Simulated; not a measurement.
Gas equilibrium in the Si-H-Cl system over solid silicon: deposition, etching and selectivity: one step, computed by a small program.

Ideal gas over pure silicon; species H2, HCl, SiCl4, SiHCl3, SiH2Cl2, SiCl2; Cl2 and SiH4 are negligible. Pressures in bar.

Question. Deposition or etching. (Si/Cl) in equilibrium = sum of silicon species/(sum c p). Yield = 1 - (Si/Cl)eq/(Si/Cl)feed: positive for deposition, negative for etching. The feed is at the boundary when y_s/(Cl per H2) equals the equilibrium ratio.

Inputs (values chosen for the exercise, modelled on the Si-H-Cl system): temperature T = 1300 K.

Silicon source: SiCl4.

partial pressures (bar): H2 0.02945204, HCl 5.177789e-04, SiCl4 1.368039e-07, SiHCl3 1.040690e-06, SiH2Cl2 3.558926e-07, SiCl2 2.864707e-05

Si/Cl in the feed = 0.1224490

Give: Si/Cl in equilibrium; equilibrium yield; share of chlorine as HCl.

Answer.

Si/Cl in equilibrium = 0.05208

equilibrium yield = 0.5746

share of chlorine as HCl = 0.8936

Up to 57 % of the silicon fed can deposit.

Cost: the run behind this took 0.24 s on one thread of Intel Xeon at 2.3 GHz. The host was shared with other jobs, which can slow a run.
